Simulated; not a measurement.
Inside a calculation. Model: speciation in dilute and buffered hydrofluoric acid, oxide etch rate and bath loading. Computed by a small Python program that keeps every step. Command: `OMP_NUM_THREADS=1 python calculate.py 3120271 3120272 out.jsonl hfetch walk`. One thread of a shared host (Intel(R) Xeon(R) Processor @ 2.30GHz), about 0.01 s of CPU time with the checks. Intermediate numbers are printed to about 5 digits and carried at full precision; extremes and crossings named in words are read from the listed rows.

Concentrations stand for activities, NH4+ and Cl- are spectators, and water ionisation is neglected. H, F and HF2 denote the ions H+, F- and HF2-. The base temperature is 298 K.

Inputs (values chosen for the exercise, of the order of those for thermal oxide at room temperature):
```
quantity                            value            unit
HF added                             0.51           mol/L
NH4F added                           0.87           mol/L
HCl added                               0           mol/L
K1 = [H][F]/[HF]                 0.000721           mol/L
K2 = [HF2]/([HF][F])                 3.73           L/mol
K3 = [H2F2]/[HF]^2                   3.06           L/mol
rate constant of neutral HF k_a        17  nm L/(min mol)
rate constant of HF2 k_b               61  nm L/(min mol)
activation energy                    0.36              eV
temperature error                    0.71               K
oxide removed per wafer               3.4              nm
wafer diameter                         30              cm
bath volume                            40               L
wafers processed                      200               -
```

Constants: k_B = 8.617333262e-05 eV/K.

## One trial

Fluoride balance: [HF] + [F] + 2 [HF2] + 2 [H2F2] = HF added + NH4F added. Acid balance: [H] + [HF] + [HF2] + 2 [H2F2] = HF added + HCl added. For a trial [H], [HF] = [H][F]/K1, and the fluoride balance is a quadratic in [F]. Take pH = 3. The residual is the left side of the acid balance less the right.

[F] = 0.20158 mol/L

[HF] = 0.27959 mol/L

[HF2] = 0.21022 mol/L

[H2F2] = 0.23920 mol/L

residual = 0.45920 mol/L

The residual is positive: the trial holds too much acid, so the pH lies above 3.

## Bisection in pH

Ten halvings of the interval from -1 to 7; a positive residual moves the lower end up.

Steps:
```
step        low    high  trial pH  residual (mol/L)
1     -1.000000  7.0000    3.0000        4.5920e-01
2      3.000000  7.0000    5.0000       -4.1574e-01
3      3.000000  5.0000    4.0000       -9.4811e-02
4      3.000000  4.0000    3.5000        1.6589e-01
5      3.500000  4.0000    3.7500        2.8151e-02
6      3.750000  4.0000    3.8750       -3.5298e-02
7      3.750000  3.8750    3.8125       -4.0574e-03
8      3.750000  3.8125    3.7812        1.1927e-02
9      3.781250  3.8125    3.7969        3.9049e-03
10     3.796875  3.8125    3.8047       -8.3779e-05
```

## Equilibrium

The root is refined to 1e-13 in pH = -log10 [H].

pH = 3.8045

[F] = 0.58882 mol/L

[HF] = 0.12809 mol/L

[HF2] = 0.28133 mol/L

[H2F2] = 0.050208 mol/L

The largest share of the fluorine, 43 %, is in F-. Caution: at ionic strengths above about 0.5 mol/L activities differ much from concentrations, so pH and rates are only indicative.

## Etch rate

Rate = k_a ([HF] + 2 [H2F2]) + k_b [HF2], an empirical two-term form. Time = oxide/rate; a temperature error changes the rate by exp((E_a/k_B)(1/298 - 1/(298 + error))) - 1.

etch rate = 21.046 nm/min

share of HF2 in the rate = 81.542 %

etch time = 9.6931 s

rate change from the temperature error = 3.3883 %

## Trading HF for NH4F at fixed fluoride

Total fluoride is held at HF + NH4F added, without HCl; x is the share added as HF.

Against x:
```
x         pH  [F] (mol/L)  [HF] (mol/L)  [HF2] (mol/L)  rate (nm/min)
0.05  5.1618       1.2549       0.01199        0.05612          3.642
0.15  4.5366       1.0174       0.04102        0.15566         10.367
0.30  4.0026       0.7082       0.09764        0.25792         18.385
0.40  3.7237       0.5415       0.14191        0.28665         21.993
0.50  3.4756       0.4056       0.18819        0.28472         24.252
0.60  3.2423       0.2949       0.23418        0.25763         25.402
0.75  2.8783       0.1634       0.30000        0.18289         25.619
0.90  2.3681       0.0607       0.36055        0.08160         24.632
1.00  1.5779       0.0107       0.39294        0.01571         23.702
```

[HF2] is largest at x = 0.4 and the rate at x = 0.75 among these rows; HF2 needs both HF and F. At its best the mixture etches 1.08 times as fast as HF alone.

## Bath loading

Loading: SiO2 + 6 HF -> 2 H + SiF6(2-) + 2 H2O. With y mol/L of oxide dissolved, 6 y of fluoride is bound and 4 y of acid is used up: the balances use fluoride - 6 y and acid - 4 y. y = wafers x area x thickness x 0.03745 mol/cm^3/volume, one face of each wafer.

oxide dissolved y = 0.045002 mmol/L

pH after loading = 3.8046

rate after loading = 21.039 nm/min

change of the rate = -0.032186 %

Checks made by the program: charge balance [H] + [NH4] = [F] + [HF2] + [Cl] (relative difference below 1e-10).
